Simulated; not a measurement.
Gas equilibrium in the Si-H-Cl system over solid silicon: deposition, etching and selectivity: one step, computed by a small program.

Ideal gas over pure silicon; species H2, HCl, SiCl4, SiHCl3, SiH2Cl2, SiCl2; Cl2 and SiH4 are negligible. Pressures in bar.

Question. Equilibrium constants. K_i = exp[-(dH_i - T dS_i)/(R T)]. Eliminating Cl2 with HCl, a species SiH_a Cl_c has p = K_i K_HCl^(-c) p(HCl)^c p(H2)^((a - c)/2) =: Q_i p(HCl)^c p(H2)^((a - c)/2).

Inputs (values chosen for the exercise, modelled on the Si-H-Cl system): temperature T = 1130 K.

Silicon source: SiCl4.

dH of formation from Si, H2, Cl2 (kJ/mol): HCl -94.18, SiCl4 -663.6, SiHCl3 -500.9, SiH2Cl2 -325.6, SiCl2 -171.9

dS of formation (J/(mol K)): HCl 6.01, SiCl4 -125, SiHCl3 -103, SiH2Cl2 -94.1, SiCl2 35.2

Constants: R = 8.314462618 J/(mol K).

Give: log10 K_i; log10 Q_i.

Answer.

log10 K_i: HCl 4.667, SiCl4 24.145, SiHCl3 17.774, SiH2Cl2 10.135, SiCl2 9.785

log10 Q_i: SiCl4 5.4760, SiHCl3 3.7717, SiH2Cl2 0.8008, SiCl2 0.4499

The run behind this needed 0.49 s (wall time) on one thread of Intel Xeon at 2.3 GHz. The host was shared with other jobs, which can slow a run.
